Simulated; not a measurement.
Inside a calculation. Model: diffusion-limited precipitation (Ham) of oxygen in silicon, with curvature and internal gettering. Computed by a small Python program that keeps every step. Command: `OMP_NUM_THREADS=1 python calculate.py 3019878 3019879 out.jsonl oxyprecip walk`. One thread of a shared host (Intel(R) Xeon(R) Processor @ 2.30GHz), about 0.03 s of CPU time with the checks. Intermediate numbers are printed to about 6 digits and carried at full precision; extremes and crossings named in words are read from the listed rows.

N equal spheres grow from a supersaturated solution; each draws the steady flux of an isolated sphere, and the matrix concentration C falls as they grow.

Inputs (values chosen for the exercise, modelled on interstitial oxygen and iron in Czochralski silicon):
```
quantity                                 value    unit
oxygen concentration C0                8.9e+17  1/cm^3
solubility prefactor                   9.7e+22  1/cm^3
solubility energy                         1.51      eV
diffusion prefactor                       0.15  cm^2/s
diffusion energy                          2.51      eV
oxygen density in the precipitate C_p  4.6e+22  1/cm^3
interface energy gamma                    0.46   J/m^2
precipitate density N                  2.9e+10  1/cm^3
starting radius r0                        0.89      nm
temperature T                             1000       C
time t                                    0.84       h
metal diffusion prefactor               0.0011  cm^2/s
metal diffusion energy                   0.667      eV
gettering temperature T_g                  600       C
```

Constants: k_B = 8.617333262e-05 eV/K; k_B = 1.380649e-23 J/K.

## Solubility, diffusivity and critical radius

C* and D are prefactor x exp(-energy/(k_B T)); S = C0/C*; capillary length l = 2 gamma/(C_p k_B T); critical radius r_c = l/ln S (strain ignored). Temperatures in kelvin are T(C) + 273.15.

solubility C* = 1.02193e+17 1/cm^3

diffusivity D = 1.73872e-11 cm^2/s

supersaturation S = 8.70903

capillary length l = 1.13780 nm

critical radius r_c = 0.525699 nm

r0 is 1.69 times r_c, so the particles grow.

## Ham scales

Final radius without curvature: r_f = (r0^3 + 3 (C0 - C*)/(4 pi N C_p))^(1/3); time constant tau = 1/(4 pi N D r_f). Early law: r^2 = r0^2 + 2 D t (C0 - C*)/C_p.

final radius r_f = 52.0466 nm

time constant tau = 8.42303 h

radius from the early law = 13.4494 nm

## Growth for the time t

dr/dt = D (C - C* exp(l/r))/(C_p r), C = C0 - (4 pi/3) N C_p (r^3 - r0^3), integrated adaptively (tolerance 1e-10); oxygen precipitated = C0 - C, its share of the excess = (C0 - C)/(C0 - C*).

radius r = 13.2392 nm

oxygen precipitated = 1.29628e+16 1/cm^3

share of the excess precipitated = 0.0164543

t/tau = 0.0997: depletion is not yet felt.

## Full kinetics against the limiting laws

Share precipitated = (4 pi/3) N C_p (r^3 - r0^3)/(C0 - C*). Early law as above; Avrami form 1 - exp(-(2t/(3 tau))^(3/2)), which has the early slope for r0 = 0; late law 1 - share proportional to exp(-t/tau). Early-law shares above 1 are formal, as that law ignores depletion.

Course of precipitation:
```
t/tau    t (h)   r (nm)  share, full  share, early law  share, Avrami
0.03    0.2527   7.2392  2.68587e-03       2.88568e-03    2.82443e-03
0.10    0.8423  13.2573  1.65219e-02       1.73216e-02    1.70660e-02
0.20    1.6846  18.6838  4.62568e-02       4.88416e-02    4.75203e-02
0.40    3.3692  26.0279  1.25062e-01       1.37927e-01    1.28645e-01
0.70    5.8961  33.3441  2.62950e-01       3.19088e-01    2.72975e-01
1.00    8.4230  38.3571  4.00272e-01       5.44683e-01    4.19770e-01
1.50   12.6345  43.7890  5.95546e-01       1.00043e+00    6.32121e-01
2.00   16.8461  47.0279  7.37716e-01       1.54010e+00    7.85533e-01
3.00   25.2691  50.1677  8.95558e-01       2.82904e+00    9.40894e-01
4.00   33.6921  51.3227  9.58850e-01       4.35535e+00    9.87153e-01
```

The share grows as t^1.49 between the second and third rows (3/2 for negligible r0). The early law is within 10 % in 3 of the 10 rows. Between the last rows 1 - share decays at a rate 0.93/tau (1/tau in the late limit without curvature). The Avrami form gives 0.632 against 0.596 at 1.5 tau and 0.987 against 0.959 at 4 tau; its exponent keeps growing as t^(3/2), and it leaves out the curvature that keeps some oxygen in solution.

## Gettering of a fast metal

The precipitates act as perfect sinks: tau_g = 1/(4 pi N r D_m) with r after the time t, D_m = prefactor x exp(-energy/(k_B T_g)); mean spacing N^(-1/3).

metal diffusivity D_m = 1.55418e-07 cm^2/s

gettering time tau_g = 13.3361 s

mean spacing = 3.25487 um

Caution: one size class, no nucleation, no strain and no self-interstitials: real distributions coarsen, and the sinks work only while the metal is supersaturated.

Checks made by the program: integration without curvature against Ham's closed form (relative difference 2e-10).
